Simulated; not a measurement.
Which input was changed? Model: leakage currents through a thin dielectric. Computed by a small Python program. Command: `OMP_NUM_THREADS=1 python calculate.py 3021720 3021721 out.jsonl leak which`. One thread of a shared host (Intel(R) Xeon(R) Processor @ 2.30GHz), about 2 s of CPU time with the checks.

Electrons leave an electrode with Fermi energy E_F above its band bottom; barriers are counted from the Fermi level, and both electrodes are alike. They cross the interlayer first.

Inputs (values chosen for the exercise, modelled on Al2O3): barrier height phi_B = 2.79 eV; tunnelling mass m = 0.34 m_0; static permittivity k = 8.59; optical permittivity k_o = 3.2; trap depth phi_t = 1.2 eV; Poole-Frenkel prefactor sigma_0 = 2.3e-06 S/cm; thickness t = 9.4 nm; electrode Fermi energy E_F = 0.2 eV; electrode mass m_e = 0.5 m_0; voltage V = 1.9 V; temperature T = 200 K; interlayer thickness t_i = 0.98 nm; interlayer barrier phi_i = 3.12 eV; interlayer mass m_i = 0.43 m_0; interlayer permittivity k_i = 3.6.

Stack: dielectric on an interlayer.

Constants: k_B = 8.617333262e-05 eV/K; m_0 = 9.1093837015e-31 kg; e = 1.602176634e-19 C; hbar = 1.054571817e-34 J s; k_B = 1.380649e-23 J/K; eps_0 = 8.8541878128e-12 F/m; h = 6.62607015e-34 J s.

Method:
- Fields: F_i = V/(t_i + t k_i/k), F = F_i k_i/k; equivalent oxide thickness 3.9 (t/k + t_i/k_i).
- WKB: a layer of mass m, field F and barrier b(x) = b_0 - e F x gives the exponent (4 sqrt(2 m)/(3 hbar e F)) [b_0^(3/2) - max(b_0 - e F t, 0)^(3/2)] for b_0 > 0; b_0 = barrier - (E - E_F), less e F_i t_i for the second layer; the transmission is D(E) = exp(-sum of exponents), without image force.
- Tsu-Esaki: J = (e m_e k_B T/(2 pi^2 hbar^3)) int D(E) ln[(1 + exp((E_F - E)/k_B T))/(1 + exp((E_F - eV - E)/k_B T))] dE over the normal energy E (its change with the mass at an interface is neglected) from max(0, E_F - 3 eV) to E_F + largest barrier, by 100 Gauss-Legendre points in each part, split at E_F - 0.3 eV (if inside the range) and E_F + 8 k_B T.
- The mean energy weights E - E_F by the integrand.
- Schottky emission J = A T^2 exp(-(phi_B - sqrt(e^3 F/(4 pi k_o eps_0)))/k_B T), A = 4 pi e m k_B^2/h^3 with the tunnelling mass; Poole-Frenkel J = sigma_0 F exp(-(phi_t - sqrt(e^3 F/(pi k_o eps_0)))/k_B T); both use the field F of the dielectric and ignore the interlayer.

Problem. One of these inputs alone was changed, within the range given: tunnelling mass m (0.17 to 0.68); optical permittivity k_o (1.6 to 6.4); thickness t (4.7 to 18.8); temperature T (100 to 400). Which one, and to what value?

Results:
```
run     tunnel current density (A/cm^2)  Schottky current density (A/cm^2)  equivalent oxide thickness (nm)
before                     2.091271e-29                       5.118714e-58                         5.329420
after                      3.393919e-20                       4.212895e-57                         4.139897
```

Solution.

Each candidate set to reproduce tunnel current density, and what it then gives:
```
candidate                 range searched  value needed  Schottky current density (A/cm^2)  equivalent oxide thickness (nm)
tunnelling mass m (m_0)     0.17 to 0.68        0.1708                         2.5721e-58                           5.3294
optical permittivity k_o      1.6 to 6.4     no effect                                  -                                -
thickness t (nm)             4.7 to 18.8         6.780                         4.2129e-57                           4.1399
temperature T (K)             100 to 400  out of reach                                  -                                -
```

Only thickness t fits every result: it went from 9.4 to 6.78 nm. The next best candidate, tunnelling mass m, misses one result by 94 %.
